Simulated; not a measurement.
# Changing the hold time t

Model: transient enhanced diffusion after implantation: plus-n interstitials, dissolving clusters and loss to the surface. Computed by a small Python program. Command: `OMP_NUM_THREADS=1 python calculate.py 3005103 3005104 out.jsonl ted sweep`. One thread of a shared host (Intel(R) Xeon(R) Processor @ 2.30GHz), about 0.01 s of CPU time with the checks.

The implant leaves n Q interstitials in clusters at depth R_p. While clusters last they hold the free interstitials at a supersaturation S = C_I/C_I*; interstitials drain to the surface, and the part f_I of the dopant diffusion that uses interstitials speeds up in proportion to S.

Inputs (values chosen for the exercise, modelled on boron in silicon):

| quantity | value | unit |
|---|---|---|
| dopant prefactor D0 | 0.814 | cm^2/s |
| dopant activation energy E | 3.47 | eV |
| interstitial share f_I of the diffusion | 1 | - |
| prefactor of D_I C_I* | 1.3e+26 | 1/(cm s) |
| activation energy of D_I C_I* | 4.94 | eV |
| prefactor S0 of the supersaturation | 7.9e-05 | - |
| energy E_S of the supersaturation | 1.55 | eV |
| implant dose Q | 2.5e+14 | 1/cm^2 |
| interstitials kept per ion n | 1 | - |
| depth of the damage R_p | 8.3 | nm |
| surface recombination length L_s | 3.3 | nm |
| starting width of the dopant profile sigma_0 | 5.2 | nm |
| anneal (peak) temperature T | 1050 | C |

Anneal: isothermal.

Constants: k_B = 8.617333262e-05 eV/K.

Method:
- D* = D0 exp(-E/(k_B T)); D_I C_I* = P0 exp(-E_I/(k_B T)); S = 1 + S0 exp(E_S/(k_B T)); flux to the surface J = D_I C_I* (S - 1)/(R_p + L_s); D/D* = f_I S + (1 - f_I)/S, taking vacancies as depleted to 1/S. 1 nm = 1e-7 cm.
- Temperatures in kelvin are T(C) + 273.15.
- Isothermal: T is constant for the time t. Integrate dN/dt = -J while N > 0 from N = n Q, and d(Dt)/dt = D* (D/D*) while N > 0, D* afterwards; sigma^2 = sigma_0^2 + 2 (Dt).

One run for each value:

| hold time t (s) | budget (Dt) with the transient (cm^2) | final width sigma (nm) | width without the transient (nm) | share of interstitials left |
|---|---|---|---|---|
| 0.1 | 3.176e-13 | 9.5 | 5.3 | 0.5666 |
| 0.4 | 7.412e-13 | 13.2 | 5.6 | 0.0000 |
| 2 | 8.202e-13 | 13.8 | 6.8 | 0.0000 |
| 7 | 1.067e-12 | 15.5 | 9.8 | 0.0000 |
| 30 | 2.203e-12 | 21.6 | 18.0 | 0.0000 |
| 100 | 5.661e-12 | 34.0 | 31.9 | 0.0000 |
| 400 | 2.048e-11 | 64.2 | 63.1 | 0.0000 |
| 2000 | 9.951e-11 | 141.2 | 140.7 | 0.0000 |
| 7000 | 3.465e-10 | 263.3 | 263.0 | 0.0000 |
| 30000 | 1.482e-09 | 544.5 | 544.4 | 0.0000 |

Over the rows, budget (Dt) with the transient (cm^2) rises from 3.18e-13 to 1.48e-9 (exponent d ln y / d ln x 0.61 between the first rows and 1.00 between the last); final width sigma (nm) rises from 9.52 to 545 (exponent d ln y / d ln x 0.24 between the first rows and 0.50 between the last); width without the transient (nm) rises from 5.29 to 544 (exponent d ln y / d ln x 0.036 between the first rows and 0.50 between the last). At the high end the exponent of budget (Dt) with the transient is 1.00, close to 1: the rate is constant over this span.

Caution (all rows): at doses this high heavy ions amorphise the silicon, boron forms immobile clusters with interstitials, and loops may form; each changes the number of interstitials released. Caution (all rows): a constant S is a simplification: real clusters ripen, so S falls during the anneal; extrinsic diffusion, dopant clustering and the effect of the surface on the dopant profile are ignored.
